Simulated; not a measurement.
# Interface traps by the conductance method, a continuum of levels: two studies

MOS capacitor on an n-type substrate; psi is the band bending, negative in depletion; only majority carriers are counted. The traps exchange electrons with the conduction band; their admittance lies in parallel with Cd, and that pair in series with Cox and Rs. w = 2 pi f.

Parameters, values chosen for the exercise; band and dielectric values close to those of In0.53Ga0.47As: temperature T = 200 K; relative permittivity eps_r = 13.8; donor density Nd = 1.2e16 cm^-3; equivalent oxide thickness EOT = 1.5 nm; band bending psi ps = -0.127 V; capture cross-section for electrons sn = 1.6e-17 cm^2; thermal velocity vth = 4.7e7 cm/s; interface trap density Dit = 1.2e12 cm^-2 eV^-1; series resistance times area Rs = 0.019 ohm cm^2.

Constants: q = 1.602176634e-19 C, kB = 1.380649e-23 J/K, Vt = kB T/q, eps0 = 8.8541878128e-14 F/cm where lengths are in cm. Results are converted to the units shown.

Each table varies one quantity; the others keep the values above.

## Admittance against frequency

Cox = 3.9 eps0/EOT, LD = sqrt(eps0 eps_r Vt/(q Nd)), u = psi/Vt, Cd = (eps0 eps_r/(sqrt(2) LD)) |exp(u) - 1|/sqrt(exp(u) - u - 1); ns = Nd exp(u); tau = 1/(sn vth ns), Cit = q Dit (Dit per eV). With x = w tau: Gp/w = Cit ln(1 + x^2)/(2 x), Cp = Cd + Cit arctan(x)/x. Z = Rs + 1/(i w Cox) + 1/(Gp + i w Cp); the bridge reads 1/Z = Gm + i w Cm. Ignoring Rs: Gp/w = w Cox^2 Gm/[Gm^2 + w^2 (Cox - Cm)^2].

Admittance against frequency:

| f (Hz) | x | Gp/w (nF/cm^2) | Cp (nF/cm^2) | Cm (nF/cm^2) | Gm/w (nF/cm^2) | extracted Gp/w (nF/cm^2) |
|---|---|---|---|---|---|---|
| 30 | 0.033125 | 3.1826 | 295.57 | 261.94 | 2.4998 | 3.1829 |
| 60 | 0.066251 | 6.3548 | 295.36 | 261.78 | 4.9922 | 6.3554 |
| 120 | 0.13250 | 12.627 | 294.52 | 261.16 | 9.9257 | 12.628 |
| 240 | 0.26500 | 24.620 | 291.32 | 258.78 | 19.400 | 24.623 |
| 470 | 0.51896 | 44.176 | 280.72 | 250.81 | 35.088 | 44.180 |
| 940 | 1.0379 | 67.710 | 252.31 | 228.84 | 54.961 | 67.716 |
| 1900 | 2.0979 | 77.285 | 206.56 | 191.55 | 65.027 | 77.293 |
| 3700 | 4.0855 | 67.603 | 166.00 | 156.44 | 58.780 | 67.613 |
| 7400 | 8.1709 | 49.601 | 137.47 | 130.61 | 44.164 | 49.616 |
| 15000 | 16.563 | 32.607 | 120.91 | 115.26 | 29.451 | 32.631 |
| 29000 | 32.021 | 20.816 | 112.62 | 107.52 | 18.957 | 20.858 |
| 58000 | 64.042 | 12.488 | 108.04 | 103.24 | 11.466 | 12.567 |

Gp/w goes from 3.18 through a maximum of 77.3 (at f = 1900 Hz among the rows listed) to 12.5 nF/cm^2; the exact peak is 77.4 nF/cm^2 at 1790 Hz. Cp falls from 296 towards Cd = 103 nF/cm^2 as the traps cease to follow. Among the rows the measured Gm/w is largest at 1900 Hz.

## The peak against band bending

The peak lies at x = 1.9803 with Gp/w = 0.40237 Cit. Dit and sn are taken as constant. The last column is the peak Gm/w reading at that frequency, Z = Rs + 1/(i w Cox) + 1/(Gp + i w Cp); the bridge reads 1/Z = Gm + i w Cm.

The peak against band bending:

| ps (V) | tau (s) | peak frequency (Hz) | Cd (nF/cm^2) | Gm/w there (nF/cm^2) |
|---|---|---|---|---|
| -0.034 | 7.968e-7 | 3.955e5 | 213.2 | 63.15 |
| -0.06 | 3.602e-6 | 8.750e4 | 159.6 | 62.64 |
| -0.086 | 1.628e-5 | 1.936e4 | 129.7 | 63.64 |
| -0.112 | 7.360e-5 | 4282 | 111.1 | 64.50 |
| -0.138 | 3.327e-4 | 947.3 | 98.59 | 65.13 |
| -0.164 | 0.001504 | 209.6 | 89.45 | 65.61 |
| -0.19 | 0.006798 | 46.36 | 82.45 | 65.97 |
| -0.215 | 0.02900 | 10.87 | 77.07 | 66.26 |
| -0.241 | 0.1311 | 2.404 | 72.45 | 66.51 |

What does the table show?

The peak frequency falls from 3.96e5 to 2.40 Hz, a decade for every 39.7 mV of band bending, since ns falls as exp(psi/Vt). A bridge working from 100 Hz to 1 MHz sees the peak in 6 of these 9 rows, a window of 0.159 eV. The height of Gp/w stays at 77.4 nF/cm^2, while the reading Gm/w goes from 63.1 through a minimum of 62.6 (at ps = -0.06 V among the rows listed) to 66.5 nF/cm^2.

Range of the model: In a narrow-gap semiconductor minority carriers respond as well once the bending nears the inversion point; they are left out.

Numbers from a small program (`OMP_NUM_THREADS=1 python calculate.py 2030104 2030105 out.jsonl`; about 0.02 s on one thread of a shared Intel Xeon 2.30GHz).
